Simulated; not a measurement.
Inside a calculation. Model: silicon, its oxide and volatile SiO: active and passive oxidation, oxide removal in vacuum and hydrogen. Computed by a small Python program that keeps every step. Command: `OMP_NUM_THREADS=1 python calculate.py 3021674 3021675 out.jsonl sioeq walk`. One thread of a shared host (Intel(R) Xeon(R) Processor @ 2.30GHz), about 0.01 s of CPU time with the checks. Intermediate numbers are printed to about 6 digits and carried at full precision; extremes and crossings named in words are read from the listed rows.

Ideal gases, pure solids, standard pressure 1e5 Pa; N_Si = 49.9 atoms/nm^3, N_ox = 22.1 SiO2/nm^3, masses SiO 44.085 u and O2 31.998 u.

Inputs (values chosen for the exercise, modelled on the Si-O-H system):

| quantity | value | unit |
|---|---|---|
| dH of Si + SiO2 -> 2 SiO(g) | 687.6 | kJ/mol |
| dS of Si + SiO2 -> 2 SiO(g) | 333 | J/(mol K) |
| dH of Si + 2 H2O -> SiO2 + 2 H2 | -422.6 | kJ/mol |
| dS of Si + 2 H2O -> SiO2 + 2 H2 | -67.1 | J/(mol K) |
| temperature T | 1390 | K |
| total pressure p | 100000 | Pa |
| oxidant fraction y | 92 | ppm |
| gas diffusivity of the oxidant at 273 K and 1e5 Pa | 0.88 | cm^2/s |
| diffusivity ratio D(SiO)/D(oxidant) | 0.64 | - |
| boundary layer delta | 0.39 | cm |
| oxide thickness d | 1.4 | nm |
| evaporation coefficient alpha of SiO | 0.026 | - |

Ambient: H2O in hydrogen.

Constants: R = 8.314462618 J/(mol K); u = 1.6605390666e-27 kg; k_B = 1.380649e-23 J/K; e = 1.602176634e-19 C; N_A = 6.02214076e+23 1/mol.

## SiO pressure over Si and SiO2

At the Si/SiO2 contact p_eq(SiO) = 1e5 Pa x exp[-(dH - T dS)/(2 R T)]. Free evaporation: flux = alpha p_eq/sqrt(2 pi M k_B T); two SiO remove one SiO2, so the oxide thins at flux/(2 N_ox).

p_eq(SiO) = 5.99145 Pa

evaporation flux = 1658.04 1/(nm^2 s)

thinning rate = 37.5123 nm/s

time to remove the oxide in vacuum = 0.0373211 s

p_eq rises a decade for each 108 K. Caution: real oxides go by voids that nucleate and spread, which takes longer than uniform thinning.

## Active or passive

At the Si/SiO2 contact p_eq(SiO) = 1e5 Pa x exp[-(dH - T dS)/(2 R T)]. Wagner's model: across one boundary layer the oxidant flows in and SiO out, Si + H2O -> SiO + H2, so p_SiO(surface) = p_ox/ratio of diffusivities. Oxide forms when this reaches p_eq: p_c = [D(SiO)/D(ox)] p_eq. D = D0 (T/273)^1.75 (1e5/p); etch rate when active = D p_ox/(delta k_B T N_Si). The oxidant pressure at the surface is taken as zero. p_ox = y p.

oxidant pressure p_ox = 9.2 Pa

critical pressure p_c = 3.83453 Pa

p_ox/p_c = 2.39925

etch rate at min(p_ox, p_c) = 93.5565 nm/min

temperature above which the surface stays bare = 1432.13 K

Passive: oxide covers the surface; the rate given is the largest active one, reached just below p_c.

## Can hydrogen reduce the oxide directly?

Si + 2 H2O = SiO2 + 2 H2 is in equilibrium at p(H2O)/p(H2) = exp[(dH - T dS)/(2 R T)].

equilibrium water fraction = 0.648898 ppm

p_c over the pressure for direct reduction = 59.0930

Direct reduction needs under 0.65 ppm of water, whereas the SiO route tolerates 38 ppm: a hydrogen bake cleans through SiO, helped by low total pressure.

## Removing the oxide in this ambient

The net loss of SiO is the evaporation flux alpha p_eq/sqrt(2 pi M k_B T) in series with diffusion, D(SiO) p_eq/(delta k_B T) with D(SiO) = ratio x D0 (T/273)^1.75 (1e5/p), less the oxidant supply, p_ox/p_c times that diffusion flux; time = 2 N_ox d/flux; none if the net flux is not positive (shown as 0).

net flux of SiO = 0 1/(nm^2 s)

bake time = 0 s

The oxide cannot be removed at this T.

## The boundary against temperature

The formulas are those given above.

Boundary:

| T (K) | p_eq(SiO) (Pa) | p_c (Pa) | p_c/p (ppm) | largest etch rate, at p_ox = p_c (nm/min) | state at p_ox |
|---|---|---|---|---|---|
| 973 | 1.74045e-05 | 1.11389e-05 | 1.11389e-04 | 2.07982e-04 | passive |
| 1048 | 3.64317e-04 | 2.33163e-04 | 2.33163e-03 | 4.60289e-03 | passive |
| 1123 | 5.08013e-03 | 3.25128e-03 | 3.25128e-02 | 6.75991e-02 | passive |
| 1198 | 5.09310e-02 | 3.25959e-02 | 3.25959e-01 | 7.11387e-01 | passive |
| 1273 | 3.89159e-01 | 2.49062e-01 | 2.49062e+00 | 5.68892e+00 | passive |
| 1348 | 2.37137e+00 | 1.51768e+00 | 1.51768e+01 | 3.61866e+01 | passive |
| 1423 | 1.19437e+01 | 7.64395e+00 | 7.64395e+01 | 1.89811e+02 | passive |
| 1498 | 5.11644e+01 | 3.27452e+01 | 3.27452e+02 | 8.45051e+02 | active |

From 973 to 1498 K the tolerated oxidant rises by 6.5 decades, with the slope dH/2 = 3.56 eV. The given ambient is active in 1 of the eight rows. At 973 K a bare surface needs under 1.1e-5 Pa of oxidant, which is why cool epitaxy needs ultraclean gas, low pressure or high vacuum.

Checks made by the program: van 't Hoff slope (relative difference below 1e-10).
